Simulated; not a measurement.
Comparisons within one model: WKB tunnelling through a gate dielectric with a two-band (Franz) dispersion. A value that a table varies takes the place of the one given here.

At depth x the conduction edge lies u(x) = phi - V x/t above the electron. Parabolic: kappa = sqrt(m u/c). Franz: kappa = sqrt(m u (1 - u/Eg)/c), which vanishes at both band edges. c = hbar^2/2m0. T = exp(-2 integral of kappa dx) over the region u > 0; no image force, no prefactor, zero transverse momentum. The region ends at x_e = min(t, phi t/V); x_e < t is the Fowler-Nordheim regime.

Constants: hbar^2/2m0 = 3.80998211 eV angstrom^2.

Inputs chosen for the exercise (of the size used for HfO2 on silicon; not measured data):
- Eg = 5.98 eV (gap of the dielectric)
- phi = 1.59 eV (barrier above the electron energy at the emitter)
- m = 0.23 m0 (mass at the conduction edge)
- V = 1 V (voltage across the layer)
- t = 50 angstrom (thickness)
- EOT = 15 angstrom (equivalent oxide thickness)

## Thickness

The same voltage across layers of other thickness. The last column is the thickness that changes T by a factor of ten, ln(10)/(2 I/t).

Transmission:

| t (angstrom) | field (MV/cm) | T parabolic | T Franz | angstrom per decade, Franz |
|---|---|---|---|---|
| 8 | 12.50 | 0.0171 | 0.0257 | 5.031 |
| 10 | 10.00 | 0.00620 | 0.0103 | 5.031 |
| 12 | 8.33 | 0.00224 | 0.00412 | 5.031 |
| 15 | 6.67 | 0.000488 | 0.00104 | 5.031 |
| 20 | 5.00 | 3.84e-05 | 0.000106 | 5.031 |
| 25 | 4.00 | 3.03e-06 | 1.07e-05 | 5.031 |
| 30 | 3.33 | 2.38e-07 | 1.09e-06 | 5.031 |
| 40 | 2.50 | 1.48e-09 | 1.12e-08 | 5.031 |

How do the results move?

At fixed voltage the exponent is proportional to t: T falls tenfold for each 5.03 angstrom. The ratio of Franz to parabolic grows with t, from 1.5 at 8 to 7.6 at 40 angstrom. Fields above about 7 MV/cm (3 of the rows) are past breakdown; those rows are an exercise.

## Voltage

The same layer at other voltages.

Exponents 2 I and transmission:

| V (V) | shape | x_e (angstrom) | 2 I parabolic | 2 I Franz | T Franz |
|---|---|---|---|---|---|
| 0.25 | trapezoid | 50.00 | 29.730 | 25.827 | 6.08e-12 |
| 0.50 | trapezoid | 50.00 | 28.400 | 24.993 | 1.40e-11 |
| 1.00 | trapezoid | 50.00 | 25.417 | 22.882 | 1.15e-10 |
| 1.50 | trapezoid | 50.00 | 21.599 | 19.761 | 2.62e-09 |
| 2.00 | triangle | 39.75 | 16.420 | 15.041 | 2.94e-07 |
| 3.00 | triangle | 26.50 | 10.947 | 10.027 | 4.42e-05 |
| 4.00 | triangle | 19.88 | 8.210 | 7.520 | 0.000542 |
| 5.00 | triangle | 15.90 | 6.568 | 6.016 | 0.00244 |
| 6.00 | triangle | 13.25 | 5.473 | 5.014 | 0.00665 |

What does this show?

While the barrier is a trapezoid T rises by a factor 431 from 0.25 to 1.5 V. Beyond V = phi = 1.59 V the path shortens and the exponent falls as 1/V: from 4 to 6 V it goes from 7.52 to 5.01, the ratio 0.667 = 4/6. The last row means 12.0 MV/cm; rows above about 7 MV/cm are past breakdown.

## Which dielectric leaks least at equal capacitance

Dielectrics, values chosen for the exercise:

| layer | Eg (eV) | phi (eV) | m (m0) | eps |
|---|---|---|---|---|
| A (hBN-like) | 5.9 | 2.03 | 0.5 | 3.5 |
| B (Al2O3-like) | 6.8 | 2.18 | 0.32 | 8.4 |
| C (AlN-like) | 6.1 | 1.58 | 0.32 | 9 |
| D (SiO2-like) | 9.2 | 3.28 | 0.52 | 3.7 |
| E (Si3N4-like) | 5.1 | 2.21 | 0.45 | 7.8 |

Each layer has t = EOT eps/3.9. The figure of merit is eps sqrt(m phi), which sets the exponent at low voltage.

At equal EOT:

| layer | t (angstrom) | eps sqrt(m phi) | 2 I Franz | T |
|---|---|---|---|---|
| A (hBN-like) | 13.46 | 3.53 | 10.30 | 3.37e-05 |
| B (Al2O3-like) | 32.31 | 7.02 | 20.92 | 8.19e-10 |
| C (AlN-like) | 34.62 | 6.40 | 18.66 | 7.89e-09 |
| D (SiO2-like) | 14.23 | 4.83 | 14.60 | 4.54e-07 |
| E (Si3N4-like) | 30.00 | 7.78 | 21.80 | 3.39e-10 |

What can be read from the table?

E (Si3N4-like) leaks least and A (hBN-like) most, 5.0 decades apart. The figure of merit gives the same order. In an SiO2 layer of this EOT the field would be 7 MV/cm.

## What each parameter does

Exponents 2 I in closed form. Each row changes one parameter from the base and keeps the others.

Results:

| case | 2 I parabolic | 2 I Franz | log10 T Franz |
|---|---|---|---|
| base | 25.417 | 22.882 | -9.938 |
| Eg = 6.578 eV | 25.417 | 23.125 | -10.043 |
| phi = 1.431 eV | 23.405 | 21.398 | -9.293 |
| m = 0.253 m0 | 26.658 | 23.999 | -10.423 |
| t = 45 angstrom | 22.875 | 20.594 | -8.944 |
| V = 1.1 V | 24.747 | 22.367 | -9.714 |

What can be read from the table?

The largest shifts from the base row, up to three for each result and ties (the steps differ in size, so this ranks the rows, not the parameters). 2 I parabolic: t -2.542, phi -2.012, m +1.241; unchanged at the printed digits by Eg. 2 I Franz: t -2.288, phi -1.484, m +1.117. log10 T Franz: t +0.994, phi +0.644, m -0.485. The exponent is linear in t and goes as sqrt(m); Eg enters the two-band form alone.

A small program: `OMP_NUM_THREADS=1 python calculate.py 1480635 1480636 out.jsonl`; about 0.01 s, one thread, shared Intel(R) Xeon(R) Processor @ 2.30GHz.
